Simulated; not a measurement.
Inside a calculation. Model: speciation in dilute and buffered hydrofluoric acid, oxide etch rate and bath loading. Computed by a small Python program that keeps every step. Command: `OMP_NUM_THREADS=1 python calculate.py 3121478 3121479 out.jsonl hfetch walk`. One thread of a shared host (Intel(R) Xeon(R) Processor @ 2.30GHz), about 0.01 s of CPU time with the checks. Intermediate numbers are printed to about 6 digits and carried at full precision; extremes and crossings named in words are read from the listed rows.

Concentrations stand for activities, NH4+ and Cl- are spectators, and water ionisation is neglected. H, F and HF2 denote the ions H+, F- and HF2-. The base temperature is 298 K.

Inputs (values chosen for the exercise, of the order of those for thermal oxide at room temperature):
```
quantity                            value            unit
HF added                              0.6           mol/L
NH4F added                              0           mol/L
HCl added                               0           mol/L
K1 = [H][F]/[HF]                 0.000662           mol/L
K2 = [HF2]/([HF][F])                 4.53           L/mol
K3 = [H2F2]/[HF]^2                   2.61           L/mol
rate constant of neutral HF k_a       9.1  nm L/(min mol)
rate constant of HF2 k_b               51  nm L/(min mol)
activation energy                    0.32              eV
temperature error                    0.91               K
oxide removed per wafer               140              nm
wafer diameter                         20              cm
bath volume                            40               L
wafers processed                     1000               -
```

Constants: k_B = 8.617333262e-05 eV/K.

## One trial

Fluoride balance: [HF] + [F] + 2 [HF2] + 2 [H2F2] = HF added + NH4F added. Acid balance: [H] + [HF] + [HF2] + 2 [H2F2] = HF added + HCl added. For a trial [H], [HF] = [H][F]/K1, and the fluoride balance is a quadratic in [F]. Take pH = 3. The residual is the left side of the acid balance less the right.

[F] = 0.111724 mol/L

[HF] = 0.168768 mol/L

[HF2] = 0.0854149 mol/L

[H2F2] = 0.0743393 mol/L

residual = -0.196139 mol/L

The residual is negative, so the pH lies below 3.

## Bisection in pH

Ten halvings of the interval from -1 to 7; a positive residual moves the lower end up.

Steps:
```
step       low      high  trial pH  residual (mol/L)
1     -1.00000  7.000000   3.00000      -1.96139e-01
2     -1.00000  3.000000   1.00000       9.63620e-02
3      1.00000  3.000000   2.00000      -2.36455e-02
4      1.00000  2.000000   1.50000       2.03400e-02
5      1.50000  2.000000   1.75000      -1.85243e-03
6      1.50000  1.750000   1.62500       8.80753e-03
7      1.62500  1.750000   1.68750       3.42000e-03
8      1.68750  1.750000   1.71875       7.75497e-04
9      1.71875  1.750000   1.73438      -5.39793e-04
10     1.71875  1.734375   1.72656       1.17428e-04
```

## Equilibrium

The root is refined to 1e-13 in pH = -log10 [H].

pH = 1.72796

[F] = 0.00879836 mol/L

[HF] = 0.248649 mol/L

[HF2] = 0.00991028 mol/L

[H2F2] = 0.161366 mol/L

The largest share of the fluorine, 54 %, is in the dimer.

## Etch rate

Rate = k_a ([HF] + 2 [H2F2]) + k_b [HF2], an empirical two-term form. Time = oxide/rate; a temperature error changes the rate by exp((E_a/k_B)(1/298 - 1/(298 + error))) - 1.

etch rate = 5.70499 nm/min

share of HF2 in the rate = 8.85934 %

etch time = 1472.39 s

rate change from the temperature error = 3.86657 %

## Trading HF for NH4F at fixed fluoride

Total fluoride is held at HF + NH4F added, without HCl; x is the share added as HF.

Against x:
```
x          pH  [F] (mol/L)  [HF] (mol/L)  [HF2] (mol/L)  rate (nm/min)
0.05  4.98953     0.548891      0.008494       0.021119        1.15781
0.15  4.38521     0.452364      0.028146       0.057677        3.23531
0.30  3.88560     0.325678      0.064022       0.094453        5.59438
0.40  3.62593     0.254970      0.091139       0.105266        6.59251
0.50  3.39151     0.194891      0.119516       0.105515        7.14739
0.60  3.16696     0.144032      0.148130       0.096649        7.31941
0.75  2.81134     0.081450      0.189973       0.070094        7.01789
0.90  2.32197     0.031798      0.228860       0.032966        6.25193
1.00  1.72796     0.008798      0.248649       0.009910        5.70499
```

[HF2] is largest at x = 0.5 and the rate at x = 0.6 among these rows; HF2 needs both HF and F. At its best the mixture etches 1.28 times as fast as HF alone.

## Bath loading

Loading: SiO2 + 6 HF -> 2 H + SiF6(2-) + 2 H2O. With y mol/L of oxide dissolved, 6 y of fluoride is bound and 4 y of acid is used up: the balances use fluoride - 6 y and acid - 4 y. y = wafers x area x thickness x 0.03745 mol/cm^3/volume, one face of each wafer.

oxide dissolved y = 4.11784 mmol/L

pH after loading = 1.63862

rate after loading = 5.42501 nm/min

change of the rate = -4.90765 %

Checks made by the program: charge balance [H] + [NH4] = [F] + [HF2] + [Cl] (relative difference below 1e-10).
